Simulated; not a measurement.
Short-period [001] superlattice in sp3s* tight binding: sweeps and comparisons. A value that a table varies takes the place of the one given here.

Planes alternate anion, cation along [001], a/4 apart; at zero in-plane momentum s, pz, s* form one block. All levels of A are shifted so that its Ev (lower root of [[Epa, Vxx], [Vxx, Epc]]) is 0, and those of B so that its Ev is -dEv. A monolayer is an anion plane and the cation plane above it; an anion between unlike cations takes the mean of the two anion levels; each bond takes the couplings of its cation. Block from an anion to the cation above: U with Vss/2 (s,s), Vsapc/2 (s,z), -Vscpa/2 (z,s), Vxx/2 (z,z), Vxapc/2 (s*,z), -Vpaxc/2 (z,s*); to the cation below: the same with the s-z and s*-z signs reversed. The cell of n + m monolayers is closed with the phase exp(2 pi i q). No spin-orbit coupling. In this block 2 (n + m) levels are filled.

For the two lowest empty levels at q = 0: energy, share of the cation weight on A, and Gamma character, the share of the cation amplitudes with Fourier index |j|/(n + m) < 1/4 along the stack (near 1: Gamma-like, near 0: folded from X).

Values chosen for the exercise (A near a published set for InAs, B for GaAs; the strain from their mismatch of about 7 % is left out; shifted at random, so the results belong to these values and not to a real crystal): pA = (-9.54, 0.912, -2.714, 3.71, 7.405, 6.734, -5.609, 1.835, 4.482, 3.039, 5.43, 3.377, 3.907) eV (order Esa, Epa, Esc, Epc, Exa, Exc, Vss, Vxx, Vxy, Vsapc, Vscpa, Vxapc, Vpaxc); pB = (-8.356, 1.044, -2.65, 3.662, 8.581, 6.741, -6.444, 1.95, 5.089, 4.475, 5.767, 4.841, 4.807) eV (the same for B); dEv = 0.29 eV (valence offset: Ev(B) lies this far below Ev(A)); a = 6.053 angstrom (lattice constant, taken common; strain is left out); nw = 12 (monolayers of A); n2 = 6 (monolayers of A); m2 = 5 (monolayers of B).

## Equal layers of growing thickness

n = m.

Lowest empty levels:
```
n = m  layer (angstrom)  E1 (eV)  on A  Gamma  E2 (eV)  on A  Gamma
2                   6.1   0.8025  0.60   0.98   1.8911  0.24   0.00
3                   9.1   0.7925  0.62   1.00   1.8397  0.12   0.01
4                  12.1   0.7787  0.66   1.00   1.8068  0.06   0.00
6                  18.2   0.7444  0.73   1.00   1.5426  0.71   0.99
8                  24.2   0.7063  0.79   1.00   1.3033  0.74   1.00
10                 30.3   0.6699  0.85   1.00   1.1470  0.77   1.00
12                 36.3   0.6379  0.88   1.00   1.0370  0.80   1.00
14                 42.4   0.6109  0.91   1.00   0.9549  0.83   1.00
18                 54.5   0.5698  0.94   1.00   0.8395  0.88   1.00
```

What does this show, and why?

The lowest level is Gamma-like on all rows: the X levels of both layers lie too high to be reached. At n = 18 the lowest level lies 0.135 eV above the lowest bulk edge of the two crystals, with 94 % of its cation weight on A.

## Miniband width against barrier thickness

nw monolayers of A and m of B; lowest empty level at q = 0 and q = 1/2. The decay constant is ln(width(4)/width(6)) over two monolayers, each a/2 thick.

Lowest miniband:
```
m  E(q = 0) (eV)  E(q = 1/2) (eV)  width (meV)  Gamma character
1         0.4869           0.8060      319.079             1.00
2         0.5257           0.7679      242.257             1.00
3         0.5551           0.7380      182.847             1.00
4         0.5772           0.7152      137.947             1.00
5         0.5939           0.6979      104.041             1.00
6         0.6064           0.6849       78.478             1.00
8         0.6230           0.6677       44.679             1.00
```

decay constant = 0.0932 1/angstrom

What does this show, and why?

The width falls from 319.1 to 44.68 meV, as exp(-kappa d) with kappa = 0.093 1/angstrom, which stands for the decay constant of the barrier at this energy: each monolayer costs a factor 1.33. The level at q = 0 rises by 136 meV towards that of a single well.

## What each change does

A cell with n = n2 and m = m2. Each row changes one parameter from the base and keeps the others.

Results:
```
case           E1 (eV)  A share 1  Gamma 1  E2 (eV)  A share 2  Gamma 2
base            0.7227       0.74     1.00   1.5825       0.74     0.99
n2 = 8          0.6643       0.80     1.00   1.3759       0.82     1.00
m2 = 7          0.7610       0.72     1.00   1.5103       0.67     0.99
dEv = 0.39 eV   0.6934       0.72     1.00   1.5525       0.71     0.98
```

What does this show?

The largest shifts from the base row, up to three for each result and ties (the steps differ in size, so this ranks the rows, not the parameters). E1 (eV): n2 -0.0584, m2 +0.0382, dEv -0.0293. A share 1: n2 +0.07, m2 -0.02, dEv -0.01. Gamma 1: unchanged at the printed digits by n2, m2 and dEv. E2 (eV): n2 -0.2067, m2 -0.0723, dEv -0.0300. A share 2: n2 +0.08, m2 -0.08, dEv -0.04. Gamma 2: dEv -0.01, n2 +0.01; unchanged at the printed digits by m2.

(a small program, `OMP_NUM_THREADS=1 python calculate.py 1482510 1482511 out.jsonl`, Intel(R) Xeon(R) Processor @ 2.30GHz, 1 thread, shared host, about 0.3 s.)
